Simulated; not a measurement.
Capacitances from the charging energies.

Question. A double dot with total capacitances C1, C2 and mutual capacitance Cm has EC1 = q^2 C2/(C1 C2 - Cm^2), EC2 = q^2 C1/(C1 C2 - Cm^2), ECm = q^2 Cm/(C1 C2 - Cm^2). Find C1, C2 and Cm.

Constants: q = 1.602176634e-19 C. Results are converted to the units shown.

EC1, EC2 and ECm (meV): [1.2939312, 0.99447219, 0.30541842]

Solution. The capacitance matrix is q^2 times the inverse of the energy matrix.

C1 = 133.5 aF
C2 = 173.7 aF
Cm = 41.00 aF

Computed by a small program: `OMP_NUM_THREADS=1 python calculate.py 2470032 2470033 out.jsonl`, one thread of a shared Intel Xeon 2.30GHz, about 0.01 s for the whole run.
